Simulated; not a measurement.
X-ray photoelectron analysis of a thin oxide on a semiconductor: attenuation lengths, thickness, angle series and band offsets. Inputs raised by 10 %, one at a time. Computed by a small Python program. Command: `OMP_NUM_THREADS=1 python calculate.py 3114118 3114119 out.jsonl xps sens`. One thread of a shared host (Intel(R) Xeon(R) Processor @ 2.30GHz), about 0.01 s of CPU time with the checks.

The same element is seen in the oxide and in the substrate, at nearly the same kinetic energy; films are flat and uniform, and the work function is ignored.

Inputs (values chosen for the exercise, modelled on SiO2 on silicon): photon energy = 2000 eV; binding energy of the core level = 99.4 eV; oxide density = 2.26 g/cm^3; oxide formula mass = 60.08 g/mol; valence electrons per oxide formula = 16; oxide gap = 8.99 eV; substrate density = 2.33 g/cm^3; substrate formula mass = 28.09 g/mol; valence electrons per substrate formula = 4; substrate gap = 1.12 eV; oxide thickness d = 6 nm; emission angle from the normal = 55 degrees; attenuation length over inelastic mean free path = 0.86; carbon overlayer = 0.6 nm; counts in the two peaks together = 300000; valence band offset used to make the data = 4.57 eV; core level less valence band top, substrate = 98.98 eV; core level less valence band top, thick oxide = 98.32 eV; field in the oxide = 0.77 MV/cm.

Method:
- TPP-2M: lambda = E/(E_p^2 [b ln(c E) - C/E + D/E^2]) in angstrom, E_p = 28.8 sqrt(N_v rho/M), b = -0.10 + 0.944/sqrt(E_p^2 + E_g^2) + 0.069 rho^0.1, c = 0.191/sqrt(rho), U = N_v rho/M, C = 1.97 - 0.91 U, D = 53.4 - 20.8 U, with E = photon energy less binding energy in eV.
- Attenuation length L = factor x lambda.
- R_0 = (rho_o/M_o) L_o/((rho_s/M_s) L_s); peak ratio R = I_ox/I_sub = R_0 [exp(d/(L_o cos theta)) - 1]; hence d = L_o cos theta ln(1 + R/R_0). A carbon layer weakens both peaks alike, by exp(-d_C/(L_o cos theta)) if its L is taken equal to L_o. This R_0 leaves out intrinsic losses from the substrate peak, so calibrated values can be larger.
- With x = d/(L_o cos theta): d ln d/d ln R = (1 - exp(-x))/x = -d ln d/d ln R_0; counting error of R = 1/sqrt(N f (1 - f)), f the oxide share, which times the sensitivity gives that of d; an angle error adds tan(theta) d theta; d is proportional to L_o at fixed R_0. Assumed errors: 5 % in R_0, 1 degree, 5 % in L_o.
- Valence band offset = (E_core - E_v)(substrate) - (E_core - E_v)(oxide) + (core level separation at the interface, oxide less substrate). The separation is made here from the given offset; a uniform field F that raises the binding energy towards the surface shifts the oxide peak by e F <z>, <z> = d/(1 - exp(-x)) - d/x, x = d/(L_o cos theta), being the mean distance from the interface. Conduction band offset = oxide gap - substrate gap - valence band offset.

Runs:
```
input moved                                         from      to  L in the oxide (nm)     R_0  apparent valence band offset (eV)  counting error of d (%)
base run                                               -       -                4.286  0.5677                              4.887                   0.1946
photon energy (eV)                                  2000    2200                4.647  0.5675                              4.881                   0.1924
oxide density (g/cm^3)                              2.26   2.486                4.190  0.6106                              4.888                   0.2007
oxide gap (eV)                                      8.99   9.889                4.466  0.5916                              4.884                   0.1961
oxide thickness d (nm)                                 6     6.6                4.286  0.5677                              4.926                   0.1992
emission angle from the normal (degrees)              55    60.5                4.286  0.5677                              4.898                   0.2032
attenuation length over inelastic mean free path    0.86   0.946                4.714  0.5677                              4.880                   0.1922
counts in the two peaks together                  300000  330000                4.286  0.5677                              4.887                   0.1855
```

Exponents ln(y'/y) / ln(x'/x):
```
input                                             L in the oxide     R_0  apparent valence band offset  counting error of d
photon energy                                              0.849  -0.005                        -0.012               -0.118
oxide density                                             -0.236   0.764                         0.003                0.328
oxide gap                                                  0.432   0.432                        -0.006                0.080
oxide thickness d                                          0.000   0.000                         0.084                0.245
emission angle from the normal                             0.000   0.000                         0.024                0.454
attenuation length over inelastic mean free path           1.000   0.000                        -0.014               -0.129
counts in the two peaks together                           0.000   0.000                         0.000               -0.500
```

Which inputs matter most for each result?

Among the inputs moved here: L in the oxide answers most in size to attenuation length over inelastic mean free path (exponent +1.000), next to photon energy (+0.849); its exponent is below 0.0005 for oxide thickness d, emission angle from the normal, counts in the two peaks together. R_0 answers most in size to oxide density (exponent +0.764), next to oxide gap (+0.432); its exponent is below 0.0005 for oxide thickness d, emission angle from the normal, attenuation length over inelastic mean free path, counts in the two peaks together. Apparent valence band offset answers most in size to oxide thickness d (exponent +0.084), next to emission angle from the normal (+0.024); its exponent is below 0.0005 for counts in the two peaks together. Counting error of d answers most in size to counts in the two peaks together (exponent -0.500), next to emission angle from the normal (+0.454). Its exponent -0.500 in counts in the two peaks together: counting statistics.

Caution (rows emission angle from the normal): beyond about 60 degrees elastic scattering and roughness make a single attenuation length unreliable.

Extremes, crossings and ranges named in words are read from the listed rows.
